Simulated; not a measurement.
Diffusion-limited precipitation (Ham) of oxygen in silicon, with curvature and internal gettering: one step, computed by a small program. Command: `OMP_NUM_THREADS=1 python calculate.py 3002905 3002906 out.jsonl oxyprecip walk`. One thread of a shared host (Intel(R) Xeon(R) Processor @ 2.30GHz), about 0.02 s of CPU time with the checks.

N equal spheres grow from a supersaturated solution; each draws the steady flux of an isolated sphere, and the matrix concentration C falls as they grow.

Problem. Ham scales. Final radius without curvature: r_f = (r0^3 + 3 (C0 - C*)/(4 pi N C_p))^(1/3); time constant tau = 1/(4 pi N D r_f). Early law: r^2 = r0^2 + 2 D t (C0 - C*)/C_p.

Inputs (values chosen for the exercise, modelled on interstitial oxygen and iron in Czochralski silicon): oxygen concentration C0 = 6.7e+17 1/cm^3; oxygen density in the precipitate C_p = 4.6e+22 1/cm^3; precipitate density N = 3.3e+11 1/cm^3; starting radius r0 = 1.7 nm; temperature T = 1125 C; time t = 1.7 h.

solubility C* = 3.606175e+17 1/cm^3

diffusivity D = 1.154846e-10 cm^2/s

Give: final radius r_f; time constant tau; radius from the early law.

Solution.

final radius r_f = 16.951 nm

time constant tau = 0.34218 h

radius from the early law = 30.880 nm

The early law passes the final radius, so it has ceased to apply at this time.
